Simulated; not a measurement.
Ellingham lines: oxide stability, oxygen pressures, gas ratios and reactions at interfaces. Changing the temperature T. Computed by a small Python program. Command: `OMP_NUM_THREADS=1 python calculate.py 3020325 3020326 out.jsonl elling sweep`. One thread of a shared host (Intel(R) Xeon(R) Processor @ 2.30GHz), about 0.01 s of CPU time with the checks.

dG = dH - T dS with constant dH and dS, pure solids at unit activity unless said otherwise, pressures in bar. The gas reaction is 2 CO + O2 -> 2 CO2. Melting, changes of phase, lower oxides and carbides, which would bend or add lines, are left out.

Inputs (values chosen for the exercise, modelled on WO2 (oxide 1) and SiO2 (oxide 2)):

| quantity | value | unit |
|---|---|---|
| dH of oxide 1 | -578.8 | kJ/mol O2 |
| dS of oxide 1 | -171 | J/(mol K) |
| dH of oxide 2 | -911 | kJ/mol O2 |
| dS of oxide 2 | -174 | J/(mol K) |
| dH of the gas reaction | -565 | kJ/mol O2 |
| dS of the gas reaction | -174 | J/(mol K) |
| metal atoms per O2 in oxide 1, n | 1 | - |
| activity of metal 1 in an alloy | 0.00032 | - |
| gas ratio supplied, reducing over oxidising | 3900 | - |
| dH of 2 C + O2 -> 2 CO | -223 | kJ/mol O2 |
| dS of 2 C + O2 -> 2 CO | 175 | J/(mol K) |

Reactions per mole of O2: W + O2 -> oxide 1; Si + O2 -> oxide 2. Gas buffer: CO/CO2.

Constants: R = 8.314462618 J/(mol K).

Method:
- dG = dH - T dS; metal and oxide coexist at log10 p(O2) = dG/(R T ln 10).
- Metal 2 + oxide 1 -> metal 1 + oxide 2 has dG_x = dG_2 - dG_1 per mole of O2 moved. With metal 1 dissolved at activity a the reaction gains n R T ln a; it is at equilibrium for log10 a* = -dG_x/(n R T ln 10). The lines cross at T_x = (dH_2 - dH_1)/(dS_2 - dS_1).
- log10 p(O2) of the gas = dG_gas/(R T ln 10) - 2 log10(ratio); an oxide is in equilibrium with the ratio log10 r* = (dG_gas - dG_oxide)/(2 R T ln 10).
- With r* the gas ratio in equilibrium with oxide 1 (a higher ratio reduces it), r* = ratio at T_r = (dH_gas - dH_1)/(dS_gas - dS_1 + 2 R ln ratio), given only if between 300 and 2500 K. Carbon reduces oxide 1 at 1 bar of CO above T_C = (dH_C - dH_1)/(dS_C - dS_1); log10 p(CO) at T = (dG_1 - dG_C)/(2 R T ln 10).

One run for each value:

| temperature T (K) | log10 p(O2) of oxide 1 | log10 p(O2) of oxide 2 | log10 p(O2) of the gas | log10 r* of oxide 1 | log10 a* | log10 p(CO) |
|---|---|---|---|---|---|---|
| 500 | -51.53 | -86.08 | -57.12 | 0.7992 | 34.55 | -9.548 |
| 638 | -38.45 | -65.50 | -44.35 | 0.6433 | 27.04 | -5.528 |
| 775 | -30.08 | -52.31 | -36.17 | 0.5434 | 22.23 | -2.954 |
| 912 | -24.22 | -43.09 | -30.45 | 0.4735 | 18.87 | -1.153 |
| 1050 | -19.86 | -36.23 | -26.20 | 0.4216 | 16.37 | 0.187 |
| 1190 | -16.47 | -30.90 | -22.89 | 0.3812 | 14.42 | 1.228 |
| 1320 | -13.97 | -26.96 | -20.45 | 0.3514 | 12.99 | 1.997 |
| 1460 | -11.78 | -23.50 | -18.31 | 0.3252 | 11.73 | 2.672 |
| 1600 | -9.96 | -20.65 | -16.54 | 0.3036 | 10.69 | 3.229 |

Over the rows, log10 p(O2) of oxide 1 rises from -51.5 to -9.96; log10 p(O2) of oxide 2 rises from -86.1 to -20.7; log10 p(O2) of the gas rises from -57.1 to -16.5. Against 1/T, log10 p(O2) of oxide 1 is a straight line of slope dH/(R ln 10) = -30230 K.

Caution (all rows): at 1 bar of CO this gas lies below the carbon line and would drop soot, so the ratio cannot be held.

Extremes, crossings and ranges named in words are read from the listed rows.
